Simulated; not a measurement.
# From one set of inputs to another, one input at a time

Model: X-ray photoelectron analysis of a thin oxide on a semiconductor: attenuation lengths, thickness, angle series and band offsets. Computed by a small Python program. Command: `OMP_NUM_THREADS=1 python calculate.py 3111371 3111372 out.jsonl xps ladder`. One thread of a shared host (Intel(R) Xeon(R) Processor @ 2.30GHz), about 0.01 s of CPU time with the checks.

The same element is seen in the oxide and in the substrate, at nearly the same kinetic energy; films are flat and uniform, and the work function is ignored.

The inputs printed are set A. Set A is modelled on SiO2 on silicon; the values taken over come from a set modelled on SiO2 on 4H-SiC. Inputs not listed in the table keep their values of set A, so the rows need not describe a real material.

Inputs (values chosen for the exercise, modelled on SiO2 on silicon): photon energy = 1486.6 eV; binding energy of the core level = 99.4 eV; oxide density = 2.25 g/cm^3; oxide formula mass = 60.08 g/mol; valence electrons per oxide formula = 16; oxide gap = 8.74 eV; substrate density = 2.33 g/cm^3; substrate formula mass = 28.09 g/mol; valence electrons per substrate formula = 4; substrate gap = 1.12 eV; oxide thickness d = 1.3 nm; emission angle from the normal = 45 degrees; attenuation length over inelastic mean free path = 0.85; carbon overlayer = 0.63 nm; counts in the two peaks together = 100000.

Method:
- TPP-2M: lambda = E/(E_p^2 [b ln(c E) - C/E + D/E^2]) in angstrom, E_p = 28.8 sqrt(N_v rho/M), b = -0.10 + 0.944/sqrt(E_p^2 + E_g^2) + 0.069 rho^0.1, c = 0.191/sqrt(rho), U = N_v rho/M, C = 1.97 - 0.91 U, D = 53.4 - 20.8 U, with E = photon energy less binding energy in eV.
- Attenuation length L = factor x lambda.
- R_0 = (rho_o/M_o) L_o/((rho_s/M_s) L_s); peak ratio R = I_ox/I_sub = R_0 [exp(d/(L_o cos theta)) - 1]; hence d = L_o cos theta ln(1 + R/R_0). A carbon layer weakens both peaks alike, by exp(-d_C/(L_o cos theta)) if its L is taken equal to L_o. This R_0 leaves out intrinsic losses from the substrate peak, so calibrated values can be larger.
- With x = d/(L_o cos theta): d ln d/d ln R = (1 - exp(-x))/x = -d ln d/d ln R_0; counting error of R = 1/sqrt(N f (1 - f)), f the oxide share, which times the sensitivity gives that of d; an angle error adds tan(theta) d theta; d is proportional to L_o at fixed R_0. Assumed errors: 5 % in R_0, 1 degree, 5 % in L_o.

Each row keeps all changes above it:
```
input moved                                         from      to  L in the oxide (nm)      R_0  counting error of d (%)
set A                                                  -       -               3.2619  0.56076                  0.52853
attenuation length over inelastic mean free path    0.85    0.88               3.3771  0.56076                  0.53816
counts in the two peaks together                  100000  200000               3.3771  0.56076                  0.38054
oxide density (g/cm^3)                              2.25    2.13               3.4191  0.53746                  0.38658
emission angle from the normal (degrees)              45      30               3.4191  0.53746                  0.43101
oxide thickness d (nm)                               1.3     1.2               3.4191  0.53746                  0.45002
```

L in the oxide goes from 3.26 to 3.42, a factor 1.05 in all. The largest single move comes from attenuation length over inelastic mean free path (a factor 1.04). R_0 goes from 0.561 to 0.537, a factor 0.958 in all. The largest single move comes from oxide density (a factor 0.958). Counting error of d goes from 0.529 to 0.450, a factor 0.851 in all. The largest single move comes from counts in the two peaks together (a factor 0.707), and emission angle from the normal works against it (a factor 1.11). The single moves hold for this order of the switches; the total does not depend on the order.

Extremes, crossings and ranges named in words are read from the listed rows.
